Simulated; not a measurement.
# Which input was changed?

Model: low-temperature mobility of a two-dimensional electron gas with static screening. Computed by a small Python program. Command: `OMP_NUM_THREADS=1 python calculate.py 3004693 3004694 out.jsonl twodeg which`. One thread of a shared host (Intel(R) Xeon(R) Processor @ 2.30GHz), about 0.3 s of CPU time with the checks.

One subband is filled, the gas is degenerate and scatters at the Fermi circle; one permittivity serves on both sides of the interface. All formulas are in SI units, masses times m_0. Piezoelectric and polar phonons are left out, and n_s is taken as set by a gate, independent of N_i.

Inputs (values chosen for the exercise, modelled on a ZnO heterojunction):
```
quantity,value,unit
in-plane mass m,0.292,m_0
mass across the layer m_z,0.302,m_0
permittivity eps,8.17,-
valley degeneracy g_v,1,-
sheet density n_s,9e+12,1/cm^2
depletion charge N_d,3.4e+10,1/cm^2
roughness height Delta,0.32,nm
correlation length Lambda,11,nm
remote charge density N_i,1.1e+11,1/cm^2
distance d of the charges from the interface,11,nm
density rho,5610,kg/m^3
sound velocity v_l,6610,m/s
deformation potential D_A,7.9,eV
temperature T,40,K
```

Wave function: Fang-Howard. Roughness spectrum: exponential.

Constants: m_0 = 9.1093837015e-31 kg; e = 1.602176634e-19 C; eps_0 = 8.8541878128e-12 F/m; hbar = 1.054571817e-34 J s; k_B = 1.380649e-23 J/K.

Method:
- k_F = sqrt(2 pi n_s/g_v); E_F = hbar^2 k_F^2/(2 m); q_TF = g_v m e^2/(2 pi eps eps_0 hbar^2); Fang-Howard parameter b = [12 m_z e^2 (N_d + 11 n_s/32)/(eps eps_0 hbar^2)]^(1/3), mean depth 3/b; effective field F = e (N_d + n_s/2)/(eps eps_0).
- Form factors with u = q/b: screening G(q) = [1 + 9u/8 + 3u^2/8]/(1 + u)^3, remote charge P(q) = exp(-q d)/(1 + u)^3. Dielectric function eps(q) = 1 + q_TF G(q)/q, with q = 2 k_F sin(theta/2).
- Roughness: <|U|^2> = (e F)^2 S(q), S = pi Delta^2 Lambda^2/(1 + q^2 Lambda^2/2)^(3/2).
- 1/tau_t = (m/(pi hbar^3)) int_0^pi (1 - cos theta) <|U|^2>/eps(q)^2 dtheta; the quantum rate 1/tau_q drops the factor (1 - cos theta); 200 Gauss-Legendre points in s with theta = pi s^2, s from 0 to 1; mu = e tau_t/m.
- Remote charges: <|U|^2> = N_i [e^2 P(q)/(2 eps eps_0 q)]^2.
- Unscreened deformation potential in equipartition: 1/tau = m D_A^2 k_B T I/(rho v_l^2 hbar^3), I = int |psi|^4 dz = 3 b/16 for the Fang-Howard function (used for both wave-function options); mu = e tau/m. Bloch-Grueneisen temperature T_BG = 2 hbar v_l k_F/k_B.
- At the Fermi circle the rates add, so 1/mu is the sum; sheet resistance 1/(n_s e mu); mean free path hbar k_F mu/e; the quantum time adds the rates 1/tau_q, with the isotropic acoustic rate e/(m mu).

Question. One of these inputs alone was changed, within the range given: permittivity eps (4.085 to 16.34); remote charge density N_i (5.5e+10 to 2.2e+11); deformation potential D_A (3.95 to 15.8); temperature T (20 to 80). Which one, and to what value?

Results:
```
run,Dingle ratio tau_t/tau_q,sheet resistance (ohm),roughness mobility (cm^2/(V s))
before,1.892828,190.1810,4232.265
after,1.906363,190.1883,4232.265
```

Answer.

Each candidate set to reproduce Dingle ratio tau_t/tau_q, and what it then gives:
```
candidate,range searched,value needed,sheet resistance (ohm),roughness mobility (cm^2/(V s))
permittivity eps,4.085 to 16.34,8.311,186.77,4318.2
remote charge density N_i (1/cm^2),5.5e+10 to 2.2e+11,1.440e11,190.19,4232.3
deformation potential D_A (eV),3.95 to 15.8,7.461,187.34,4232.3
temperature T (K),20 to 80,35.68,187.34,4232.3
```

Only remote charge density N_i fits every result: it went from 1.1e+11 to 1.44e11 1/cm^2. The next best candidate, deformation potential D_A, misses one result by 1.5 %.

Caution: T is below the Bloch-Grueneisen temperature T_BG, so equipartition fails: the acoustic mobility is only a lower bound and the acoustic share of 1/mu is overstated.
